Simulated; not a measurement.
# Photoconductance decay in a wafer: bulk and surface recombination modes, and iron detection by pair splitting, step by step

A worked calculation. Computed by a small Python program that keeps every step. Command: `OMP_NUM_THREADS=1 python calculate.py 3113814 3113815 out.jsonl pcd walk`. One thread of a shared host (Intel(R) Xeon(R) Processor @ 2.30GHz), about 0.01 s of CPU time with the checks. Intermediate numbers are printed to about 6 digits and carried at full precision; extremes and crossings named in words are read from the listed rows.

Both faces of the wafer have the same S; injection is low and all coefficients are constant. x runs from -W/2 to W/2.

Inputs (values chosen for the exercise, modelled on p-type silicon):
```
quantity                                   value         unit
thickness W                                  775   micrometre
diffusivity D                               29.7       cm^2/s
bulk lifetime tau_b without iron             810  microsecond
surface recombination velocity S           10000         cm/s
absorption coefficient alpha                  53         1/cm
iron density [Fe]                        1.2e+11       1/cm^3
electron cross section of Fe_i           6.6e-15         cm^2
effective electron cross section of FeB  6.7e-16         cm^2
thermal velocity v_th                    1.1e+07         cm/s
boron density N_A                          2e+15       1/cm^3
storage temperature T                        300            K
```

Constants: k_B = 8.617333262e-05 eV/K.

## Newton steps for the first mode

h = S W/(2 D). Solve f(b) = b sin b - h cos b = 0 from b = (pi/2) sqrt(h/(h + pi^2/4)), with f'(b) = (1 + h) sin b + b cos b; four steps.

h = 13.0471

Steps:
```
step        b  residual f(b)
0     1.44048   -2.67142e-01
1     1.45941    7.61957e-05
2     1.45940              0
3     1.45940              0
4     1.45940              0
```

## Decay rates of the even modes

Even modes cos(a x) obey b tan b = S W/(2 D) with b = a W/2, odd modes sin(a x) obey -b cot b = S W/(2 D); each decays at the rate 1/tau_b + D a^2.

The first four even modes: b, surface rate and decay time:
```
n      b_n  surface rate D a^2 (1/s)  decay time (microsecond)
0   1.4594               4.21273e+04                   23.0617
1   4.3880               3.80836e+05                    2.6173
2   7.3415               1.06605e+06                    0.9370
3  10.3261               2.10903e+06                    0.4739
```

## Effective lifetime

tau_eff is the decay time of the first mode. The surface time is 1/(D a^2) of that mode; shortcuts for it are W/(2 S), W^2/(pi^2 D) and their sum, whose error is sum/surface time - 1.

tau_eff = 23.0617 microsecond

surface time = 23.7376 microsecond

W/(2 S) = 3.875 microsecond

W^2/(pi^2 D) = 20.4902 microsecond

error of the sum = 2.64421 %

tau_eff/tau_b = 0.0284713

The surfaces are fast, and diffusion to them sets the surface time. tau_eff is only 0.028 of tau_b, so it understates the bulk lifetime.

## Weights of the modes

Light from one face makes n(x, 0) proportional to exp(-alpha (x + W/2)). Only even modes carry the thickness average: weight c_n = [sin b/b] int n cos(a x) dx / (int cos^2(a x) dx x mean n), with int exp(-alpha (x + W/2)) cos(a x) dx = [alpha cos b (1 - E) + a sin b (1 + E)]/(alpha^2 + a^2), E = exp(-alpha W), and int cos^2 = W/2 + sin(2 b)/(2 a).

weights c_0 to c_5: 0.707502  0.175158  0.060411  0.025912  0.012651  0.006765

## The decay curve

Mean density = sum_n c_n exp(-t/tau_n) over 60 modes; the local decay time is -1/(d ln n/dt).

Decay:
```
t / (W^2/(pi^2 D))  t (microsecond)  mean density/start  local decay time (microsecond)
0.02                         0.4098            0.898719                          5.3340
0.05                         1.0245            0.818779                          7.8830
0.10                         2.0490            0.734550                         11.0200
0.20                         4.0980            0.629678                         15.5520
0.50                        10.2451            0.457221                         21.7612
1.00                        20.4902            0.291047                         23.0187
2.00                        40.9805            0.119671                         23.0617
```

The local decay time goes from 5.33 to 23.1 microsecond against tau_eff = 23.1. Early on higher modes speed the decay, so a fit must start late.

## Iron from pair splitting

Low-injection rates add: 1/tau = 1/tau_eff + v_th sigma [Fe], with sigma of FeB before and of Fe_i after the pairs are split; [Fe] = C (1/tau_after - 1/tau_before), C = 1/(v_th (sigma_i - sigma_FeB)); a 1 % change needs about [Fe] = 0.01 C/tau_eff. The value for FeB is an effective one that includes re-emission from its level.

lifetime with pairs = 22.6008 microsecond

lifetime after splitting = 19.2035 microsecond

factor C = 1.53304e+13 microsecond/cm^3

drop of the lifetime = 15.0317 %

[Fe] for a 1 % change at this tau_eff = 6.64753e+09 1/cm^3

The other recombination paths cancel in the difference of rates, but they set how large the change is: 15 % is easy to see.

## Pairs form again

Association time tau_a = 5.7e5 (T/N_A) exp(0.66 eV/(k_B T)) s with T in K and N_A in 1/cm^3 (an empirical form); the unpaired share is exp(-t/tau_a).

tau_a = 174.312 min

time until 5 % have paired = 536.462 s

time until 99 % have paired = 13.3789 h

Checks made by the program: Newton steps against bracketing (relative difference below 1e-10); sum of 400 weights (relative difference 4e-08).
